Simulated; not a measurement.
Interface traps by the conductance method, one level: sensitivity to the trap density.

MOS capacitor on an n-type substrate; psi is the band bending, negative in depletion; only majority carriers are counted. The traps exchange electrons with the conduction band; their admittance lies in parallel with Cd, and that pair in series with Cox and Rs. w = 2 pi f.

At the peak frequency, f = 287.33 Hz. Cox = 3.9 eps0/EOT, LD = sqrt(eps0 eps_r Vt/(q Nd)), u = psi/Vt, Cd = (eps0 eps_r/(sqrt(2) LD)) |exp(u) - 1|/sqrt(exp(u) - u - 1); ns = Nd exp(u); tau = ft/(sn vth ns), Cit = q Nt ft (1 - ft)/Vt. With x = w tau: Gp/w = Cit x/(1 + x^2), Cp = Cd + Cit/(1 + x^2). Z = Rs + 1/(i w Cox) + 1/(Gp + i w Cp); the bridge reads 1/Z = Gm + i w Cm. Ignoring Rs: Gp/w = w Cox^2 Gm/[Gm^2 + w^2 (Cox - Cm)^2].

Inputs (values chosen for the exercise); band and dielectric values close to those of silicon:
```
symbol    value      unit                               meaning
T           300         K                           temperature
eps_r      11.7                           relative permittivity
Nd       1.1e17     cm^-3                         donor density
EOT         1.7        nm            equivalent oxide thickness
ps       -0.306         V                      band bending psi
sn      6.9e-17      cm^2   capture cross-section for electrons
vth       2.4e7      cm/s                      thermal velocity
Rs            0  ohm cm^2          series resistance times area
ft         0.73            occupation of the level at this bias
```

Constants: q = 1.602176634e-19 C, kB = 1.380649e-23 J/K, Vt = kB T/q, eps0 = 8.8541878128e-14 F/cm where lengths are in cm. Results are converted to the units shown.

Sensitivity to the trap density:
```
Nt (cm^-2)	Cit/Cox	Gp/w (nF/cm^2)	Cm (nF/cm^2)	Gm/w (nF/cm^2)
6e8	3.6082e-4	0.36646	166.09	0.30898
1.5e9	9.0205e-4	0.91614	166.55	0.77207
3.7e9	0.0022251	2.2598	167.69	1.9021
9e9	0.0054123	5.4969	170.42	4.6132
2.2e10	0.013230	13.437	177.11	11.196
5.5e10	0.033075	33.592	194.10	27.485
1.4e11	0.084191	85.507	237.70	66.758
3.4e11	0.20446	207.66	338.36	145.30
```

Gp/w is proportional to Nt, while the reading Gm/w rises from 0.309 to 145 nF/cm^2, as Nt^(1.00) between the first two rows and Nt^(0.88) between the last two.

A small program, about 0.01 s, one thread, Intel Xeon 2.30GHz (shared host): `OMP_NUM_THREADS=1 python calculate.py 2030144 2030145 out.jsonl`
